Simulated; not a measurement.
p-channel MOS with a buried SiGe layer: buried and surface channels: two steps of the calculation.

Gate, insulator, undoped silicon cap (tc), undoped SiGe layer (tw), n-type body with full ionisation. One permittivity for all semiconductor layers. u is the upward band bending at the top of the SiGe layer, where the buried holes p2 sit as a sheet; the surface holes p1 sit at the insulator. Each sheet is one two-dimensional band: p = D Vt ln(1 + exp(eta)), D = m m0 q/(pi hbar^2). E0 = Eg - Vt ln(Nc/Nd) is the height of the Fermi level above the valence edge in the neutral body. Cox = eps0 eox/tox.

Inputs (values chosen for the exercise); band and dielectric values close to those of silicon:
- T = 300 K (temperature)
- Eg = 1.11 eV (band gap)
- eps_r = 11.6 (relative permittivity)
- Nc = 2.75e19 cm^-3 (conduction-band density of states at T)
- eox = 3.9 (relative permittivity of the gate insulator (close to silicon dioxide))
- tox = 3.6 nm (insulator thickness)
- Nd = 5.7e17 cm^-3 (donor density of the body below the channel)
- Vfb = 0.45 V (flat-band voltage)
- x = 0.16 (germanium fraction of the buried layer)
- kv = 0.8 eV (valence-band offset per unit of x)
- tc = 2.7 nm (silicon cap thickness)
- tw = 6.2 nm (thickness of the SiGe layer)
- m1 = 0.57 m0 (density-of-states mass of holes at the surface)
- m2 = 0.39 m0 (density-of-states mass of holes in the SiGe)
- u1 = 84 cm^2/(V s) (hole mobility at the surface)
- u2 = 190 cm^2/(V s) (hole mobility in the SiGe)
- Eq = 0.06 eV (quantisation energy, taken equal in both channels)
- Vg = -1.34 V (gate voltage)

Constants: q = 1.602176634e-19 C, kB = 1.380649e-23 J/K, hbar = 1.054571817e-34 J s, m0 = 9.1093837015e-31 kg, Vt = kB T/q, eps0 = 8.8541878128e-14 F/cm where lengths are in cm. Results are converted to the units shown.

Task 1. New u. Depletion below the SiGe: u - Vt = q Nd W^2/(2 eps0 eps_r) + q Nd W tw/(eps0 eps_r); N_dep = Nd W; eta2 = (u + kv x - Eq - E0)/Vt; us = u + q (N_dep + p2) tc/(eps0 eps_r); eta1 = (us - Eq - E0)/Vt; Vg = Vfb - us - q (N_dep + p1 + p2)/Cox. Newton step u(new) = u - (Vg(u) - Vg)/s, s = dVg/du by central differences over 1e-6 V.

u after iteration 2 = 0.91656079 V

Give: W; N_dep; p2; us; p1; Vg(u); s; u after iteration 3.

Result 1.

W = 38.988 nm
N_dep = 2.2223e12 cm^-2
p2 = 1.3469e12 cm^-2
us = 1.0669 V
p1 = 3.9309e12 cm^-2
Vg(u) = -1.8697 V
s = -65.769
u after iteration 3 = 0.90851 V

Task 2. Hole sheets and mean mobility. Share p2/(p1 + p2); mean mobility (u1 p1 + u2 p2)/(p1 + p2); field in the cap q (N_dep + p2)/(eps0 eps_r).

converged u = 0.90447822 V

Wanted: p2; p1; share in the SiGe; mean mobility; field in the cap; drop across the cap.

Result 2.

p2 = 8.929e11 cm^-2
p1 = 1.422e12 cm^-2
share in the SiGe = 38.57 %
mean mobility = 124.9 cm^2/(V s)
field in the cap = 0.4833 MV/cm
drop across the cap = 0.1305 V

The drop across the cap is 1.02 of the offset kv x = 0.128 eV, so the surface is the deeper well for holes.

Range of the model: Fixed quantisation energies and sheet charges are rough: real levels rise with the field, and thin caps let the two channels merge.

A small program, about 0.02 s, one thread, Intel Xeon 2.30GHz (shared host): `OMP_NUM_THREADS=1 python calculate.py 2042089 2042090 out.jsonl`
